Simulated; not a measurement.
Diffusion-limited precipitation (Ham) of oxygen in silicon, with curvature and internal gettering. From oxygen precipitated back to precipitate density N. Computed by a small Python program. Command: `OMP_NUM_THREADS=1 python calculate.py 3007342 3007343 out.jsonl oxyprecip inv`. One thread of a shared host (Intel(R) Xeon(R) Processor @ 2.30GHz), about 0.04 s of CPU time with the checks.

N equal spheres grow from a supersaturated solution; each draws the steady flux of an isolated sphere, and the matrix concentration C falls as they grow.

Inputs (values chosen for the exercise, modelled on interstitial oxygen and iron in Czochralski silicon):

| quantity | value | unit |
|---|---|---|
| oxygen concentration C0 | 1e+18 | 1/cm^3 |
| solubility prefactor | 1.1e+23 | 1/cm^3 |
| solubility energy | 1.52 | eV |
| diffusion prefactor | 0.11 | cm^2/s |
| diffusion energy | 2.55 | eV |
| oxygen density in the precipitate C_p | 4.6e+22 | 1/cm^3 |
| interface energy gamma | 0.46 | J/m^2 |
| starting radius r0 | 0.81 | nm |
| temperature T | 1025 | C |
| time t | 2.5 | h |

Constants: k_B = 8.617333262e-05 eV/K; k_B = 1.380649e-23 J/K.

Method:
- C* and D are prefactor x exp(-energy/(k_B T)); S = C0/C*; capillary length l = 2 gamma/(C_p k_B T); critical radius r_c = l/ln S (strain ignored).
- Temperatures in kelvin are T(C) + 273.15.
- dr/dt = D (C - C* exp(l/r))/(C_p r), C = C0 - (4 pi/3) N C_p (r^3 - r0^3), integrated adaptively (tolerance 1e-10); oxygen precipitated = C0 - C, its share of the excess = (C0 - C)/(C0 - C*).

Problem. A run gave the result below. Find the precipitate density N, known to lie between 1.4e+08 and 3.7e+08 1/cm^3.

oxygen precipitated = 4.218971e+14 1/cm^3

Solution.

Each step takes the trial c = (a f_b - b f_a)/(f_b - f_a), f being the result less the target and a, b, c the logarithms of the listed values; c replaces end b, the old b replaces a if the sign of f changed, and otherwise f_a is halved.

Scan of the range:

| precipitate density N (1/cm^3) | oxygen precipitated (1/cm^3) |
|---|---|
| 1.40e+08 | 2.65493e+14 |
| 1.65e+08 | 3.12892e+14 |
| 1.94e+08 | 3.67870e+14 |
| 2.28e+08 | 4.32323e+14 |
| 2.68e+08 | 5.08142e+14 |
| 3.15e+08 | 5.97219e+14 |
| 3.70e+08 | 7.01443e+14 |

False position (Illinois rule, in the logarithm of the input) inside the bracket:

| step | end a | end b | trial | oxygen precipitated (1/cm^3) |
|---|---|---|---|---|
| 1 | 1.94000e+08 | 2.28000e+08 | 2.22121e+08 | 4.21179e+14 |
| 2 | 2.28000e+08 | 2.22121e+08 | 2.22495e+08 | 4.21888e+14 |
| 3 | 2.28000e+08 | 2.22495e+08 | 2.22504e+08 | 4.21906e+14 |
| 4 | 2.22495e+08 | 2.22504e+08 | 2.22500e+08 | 4.21897e+14 |

Oxygen precipitated rises at every point of a 13-point scan of the range (every second point is shown), so one value fits; it is bracketed by 1.94e8 and 2.28e8. Answer: precipitate density N = 2.225e8 1/cm^3.
